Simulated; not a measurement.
Hydrogen passivation and dissociation of interface defects with a spread of activation energies: one step, computed by a small program.

Active defects P react as P + H2 -> HP + H and HP -> P + H; released atomic hydrogen is removed. All defects start active. Activation energies are normally distributed, independently for the two reactions.

Task: Sites at the mean energies. a = k_f0 [H2] exp(-E_f/k_B T), b = k_d0 exp(-E_d/k_B T); the active share of one kind of site is b/(a + b) + (a/(a + b)) exp(-(a + b) t).

Inputs (values chosen for the exercise, close to those used for dangling bonds at Si/SiO2):
```
quantity                        value    unit
mean passivation energy E_f      1.59      eV
prefactor k_f0                5.4e-08  cm^3/s
mean dissociation energy E_d     2.78      eV
prefactor k_d0                1.3e+13     1/s
dissolved hydrogen [H2]       5.8e+17   cm^-3
anneal temperature T              540       K
anneal time t                     340       s
```

Ambient: hydrogen.

Constants: k_B = 8.617333262e-05 eV/K.

Give: passivation rate a; dissociation rate b; active share, single energy; steady active share, single energy.

Result:

passivation rate a = 4.5339e-05 1/s

dissociation rate b = 1.4737e-13 1/s

active share, single energy = 0.98470

steady active share, single energy = 3.2505e-09

Run time: the run behind this needed 0.01 s (wall time) on one thread of Intel Xeon at 2.3 GHz. The host was shared with other jobs, which can slow a run.
